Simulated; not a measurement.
# Deep trap from a strong local potential in a two-band host (Koster-Slater model with semi-elliptic bands), step by step

A worked calculation. Computed by a small Python program that keeps every step. Command: `OMP_NUM_THREADS=1 python calculate.py 3025892 3025893 out.jsonl deeptrap walk`. One thread of a shared host (Intel(R) Xeon(R) Processor @ 2.30GHz), about 0.02 s of CPU time with the checks. Intermediate numbers are printed to about 5 digits and carried at full precision; extremes and crossings named in words are read from the listed rows.

The valence band spans -2 W_v to 0 and the conduction band E_g to E_g + 2 W_c. The orbital at the impurity site has weight f_v in the valence band and 1 - f_v in the conduction band, each spread as a semi-ellipse (2/(pi W^2)) sqrt(W^2 - x^2) about the band centre. The impurity adds U to this orbital. Spin is left out.

Inputs (values chosen for the exercise, with a gap close to that of AlN): gap E_g = 6.01 eV; half-width of the valence band W_v = 2.4 eV; half-width of the conduction band W_c = 3.9 eV; valence weight f_v of the site orbital = 0.5; impurity potential U = 6.1 eV; levels per band n = 4; trial energy E = 1.48 eV.

Impurity: repulsive, acceptor-like.

## Green function at the trial energy

In the gap G(E) = f_v (2/W_v^2)[x - sqrt(x^2 - W_v^2)] - (1 - f_v)(2/W_c^2)[y - sqrt(y^2 - W_c^2)], x = E + W_v, y = E_g + W_c - E. The potential that would put a level at E is U = 1/G(E).

valence part = 0.14433 1/eV

conduction part = -0.062879 1/eV

G(E) = 0.081449 1/eV

potential needed = 12.278 eV

## Thresholds and the vacancy level

G falls across the gap from G(0) to G(E_g). A repulsive U binds if U > 1/G(0), an attractive one if U < 1/G(E_g); the vacancy level (U infinite) solves G(E) = 0 (bisection).

G(0) = 0.36409 1/eV

G(E_g) = -0.19569 1/eV

repulsive threshold = 2.7466 eV

attractive threshold = -5.1100 eV

vacancy level = 3.5476 eV

## The trap level

The trap level solves G(E) = 1/U (bisection). With D = -dG/dE = D_v + D_c, D_v = f_v (2/W_v^2)[x/sqrt(x^2 - W_v^2) - 1] and D_c = (1 - f_v)(2/W_c^2)[y/sqrt(y^2 - W_c^2) - 1], the weight on the impurity orbital is 1/(U^2 D) and the conduction-band character is D_c/D.

trap level E_t = 0.50909 eV

weight on the impurity orbital = 0.19182

conduction-band character = 0.046474

depth below the conduction band = 5.5009 eV

The level comes up from the valence band and has covered 14 % of the way to the vacancy level, which it can never pass; 81 % of the state lies on host orbitals.

## The same problem as a small matrix

Each band is replaced by n levels e_k = centre + W cos(k pi/(n + 1)) with weights w_k = f (2/(n + 1)) sin^2(k pi/(n + 1)), k = 1..n (valence first); H_kl = e_k delta_kl + U sqrt(w_k w_l).

host levels e_k (eV): [-0.458, -1.658, -3.142, -4.342, 13.065, 11.115, 8.705, 6.755]

weights w_k: [0.06910, 0.18090, 0.18090, 0.06910, 0.06910, 0.18090, 0.18090, 0.06910]

H (eV):
```
[[-0.037, 0.682, 0.682, 0.421, 0.421, 0.682, 0.682, 0.421],
 [0.682, -0.555, 1.104, 0.682, 0.682, 1.104, 1.104, 0.682],
 [0.682, 1.104, -2.038, 0.682, 0.682, 1.104, 1.104, 0.682],
 [0.421, 0.682, 0.682, -3.920, 0.421, 0.682, 0.682, 0.421],
 [0.421, 0.682, 0.682, 0.421, 13.487, 0.682, 0.682, 0.421],
 [0.682, 1.104, 1.104, 0.682, 0.682, 12.219, 1.104, 0.682],
 [0.682, 1.104, 1.104, 0.682, 0.682, 1.104, 9.808, 0.682],
 [0.421, 0.682, 0.682, 0.421, 0.421, 0.682, 0.682, 7.176]]
```

## Levels of the small matrix

Diagonalise H (2n rows). The trap level, between the highest valence and the lowest conduction e_k, is number n + 1 from below for an attractive impurity and number n for a repulsive one.

levels (eV): [-4.192, -2.660, -0.941, 0.502, 7.009, 9.499, 12.283, 14.640]

trap level of the matrix = 0.50213 eV

It misses the Green-function level by -0.0070 eV.

## Chemical trend: level against potential

U is 1.05, 1.2, 1.5, 2, 3, 5, 10 and 30 times the threshold, rounded to three digits; the largest values are formal and only show the vacancy limit.

Trend:
```
U (eV)  E_t (eV)  weight on the impurity  conduction character  E_t - vacancy level (eV)
2.88      0.0020                 0.02985               0.00143                   -3.5455
3.30      0.0300                 0.09766               0.00618                   -3.5176
4.12      0.1413                 0.16350               0.01655                   -3.4062
5.49      0.3917                 0.19225               0.03667                   -3.1559
8.24      0.8996                 0.17016               0.08302                   -2.6479
13.70     1.6386                 0.10435               0.17250                   -1.9090
27.50     2.4927                 0.03558               0.31071                   -1.0549
82.40     3.1854                 0.00438               0.44503                   -0.3622
```

dE_t/dU equals the weight on the impurity, which peaks at 0.192 (U = 5.49 eV) and falls to 0.0044 in the last row, so beyond the peak each further eV of potential moves the level less. The level nears the vacancy level, 3.548 eV, as 1/U: it is 1.055 eV away at 10 times the threshold and 0.362 eV at 30 times, and the state is then host-like.

## Opening the gap, as alloying or pressure does

The conduction band is shifted rigidly; widths, weights and U stay.

Against the gap:
```
E_g (eV)  E_t (eV)  depth below E_c (eV)  conduction character
3.00       0.32903                2.6710              0.077009
3.91       0.39350                3.5165              0.065184
4.81       0.44787                4.3621              0.055994
5.41       0.47991                4.9301              0.050905
6.01       0.50909                5.5009              0.046474
6.91       0.54829                6.3617              0.040830
7.81       0.58287                7.2271              0.036145
9.62       0.64132                8.9787              0.028849
```

As the conduction band moves up by 6.620 eV the level follows by 0.312 eV, a mean slope of 0.05; the local slope is the conduction character. A shallow donor would follow with slope 1 and a shallow acceptor with slope 0.

Checks made by the program: closed form against a 4000-point quadrature of the densities of states (relative difference below 1e-10); 200 levels per band against the Green function (relative difference below 1e-10).
